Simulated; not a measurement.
# Sheet resistance and Hall data of a diffused or implanted layer, step by step

A worked calculation. Computed by a small Python program that keeps every step. Command: `OMP_NUM_THREADS=1 python calculate.py 3005313 3005314 out.jsonl layer walk`. One thread of a shared host (Intel(R) Xeon(R) Processor @ 2.30GHz), about 0.01 s of CPU time with the checks. Intermediate numbers are printed to about 6 digits and carried at full precision; extremes and crossings named in words are read from the listed rows.

Carriers are taken equal to the net active doping down to the junction (full ionisation, which deep dopants in wide-gap hosts do not reach; no spill-over, no depletion), and the Hall factor is 1.

Inputs (values chosen for the exercise, modelled on aluminium in 4H-SiC): mu_min = 16.7 cm^2/(V s); mu_max = 122 cm^2/(V s); N_ref = 1.9e+19 1/cm^3; exponent alpha = 0.33; peak concentration N_0 = 5.4e+20 1/cm^3; length scale l = 27 nm; background doping N_B (opposite type) = 4.8e+15 1/cm^3; probe current I = 2 mA; magnetic field B = 0.3 T; solubility limit N_s = 1.1e+20 1/cm^3.

Profile: complementary error function. Activation: limited by solubility.

Constants: e = 1.602176634e-19 C.

## Dose and junction depth

N(x) = N_0 erfc(x/l), dose N_0 l/sqrt(pi), junction x_j = l erfc^-1(N_B/N_0).

dose = 8.22588e+14 1/cm^2

junction depth x_j = 84.8171 nm

## Profile

Mobility mu = mu_min + (mu_max - mu_min)/(1 + (N_t/N_ref)^alpha), N_t = active doping + N_B; carriers n = active doping - N_B, active doping min(N, N_s). sigma = e n mu.

Depth, doping, carriers, mobility and conductivity at 2, 10, 20, 35, 50, 65, 80, 90 and 98 % of the layer:
```
x (nm)    N (1/cm^3)   n (1/cm^3)  mu (cm^2/(V s))  sigma (S/cm)
1.6963   5.01768e+20  1.09995e+20           54.508   9.60596e+02
8.4817   3.54702e+20  1.09995e+20           54.508   9.60596e+02
16.9634  2.02102e+20  1.09995e+20           54.508   9.60596e+02
29.6860  6.47836e+19  6.47788e+19           58.837   6.10648e+02
42.4086  1.42190e+19  1.42142e+19           71.863   1.63659e+02
55.1311  2.09575e+18  2.09095e+18           87.682   2.93740e+01
67.8537  2.04840e+17  2.00040e+17          102.589   3.28799e+00
76.3354  3.44490e+16  2.96490e+16          109.885   5.21987e-01
83.1208  7.22762e+15  2.42762e+15          113.483   4.41391e-02
```

The mobility varies by a factor 2.1 across these points and the conductivity by 21800.

## Sheet values

Integrals from x_0 (0 unless stated) to x_j by the midpoint rule on 400 even intervals: 1/R_s = e int n mu dx; sheet density n_s = int n dx; Hall sheet density (int n mu dx)^2/int n mu^2 dx; Hall mobility int n mu^2 dx/int n mu dx. Mean conductivity 1/(R_s x_j); mean mobility 1/(e n_s R_s).

sheet resistance R_s = 301.470 ohm

sheet density n_s = 3.66697e+14 1/cm^2

mean mobility = 56.4596 cm^2/(V s)

Hall sheet density = 3.63848e+14 1/cm^2

Hall mobility = 56.9017 cm^2/(V s)

mean conductivity 1/(R_s x_j) = 391.086 S/cm

Carriers amount to 44.6 % of the dose, the rest being above the solubility limit or compensated. A Hall measurement weights the mobile tail and reports 99.2 % of n_s.

## What the probes read

Collinear four-point probe on a large thin layer: V = I R_s ln(2)/pi. Van der Pauw on a symmetric sample: R = R_s ln(2)/pi as well. Hall voltage V_H = I B/(e x Hall sheet density); tangent of the Hall angle V_H/(I R_s).

four-point voltage = 133.030 mV

Hall voltage = 1.02925 mV

tangent of the Hall angle = 0.00170705

## Shortcuts against the integral

Shortcuts: R_s = 1/(e Q mu) with the dose Q and the mobility at the (active) peak concentration; 1/(e n_s mu) with mu at N_t = n_s/x_j + N_B; 1/(e Q mu_max).

Sheet resistances:
```
method                                   R_s (ohm)  deviation (%)
integral                                   301.470         0.0000
dose, mobility at the peak                 139.204       -53.8250
n_s, mobility at the mean concentration    273.428        -9.3019
dose, mu_max                                62.194       -79.3698
```

The closest shortcut is «n_s, mobility at the mean concentration» (-9.3 %). Counting inactive dopants as carriers underestimates R_s.

## Stripping the layer step by step

After removing a depth d the integrals start at d. Differences between neighbouring rows give the local conductivity -d(1/R_s)/dx at the middle of the slice (the last slice uses one more step, not listed).

Differential sheet resistance:
```
removed d (nm)    R_s (ohm)  slice conductivity (S/cm)  sigma at mid-slice (S/cm)
0.0             3.01470e+02                    960.611                    960.596
8.5             3.99910e+02                    960.611                    960.596
17.0            5.93810e+02                    954.035                    960.596
25.5            1.14533e+03                    617.846                    607.166
34.0            2.87404e+03                    269.691                    262.267
42.5            8.42422e+03                     99.652                     95.565
51.0            2.94109e+04                     30.636                     28.846
59.5            1.25629e+05                      7.681                      7.062
```

R_s doubles after removing between 17.0 and 25.5 nm of a layer 84.8 nm deep, so half the current flows above that depth. Where sigma exceeds a tenth of its largest listed value, the slice values agree with it within 3 %.

Checks made by the program: conductance integral against adaptive quadrature (relative difference 6e-06).
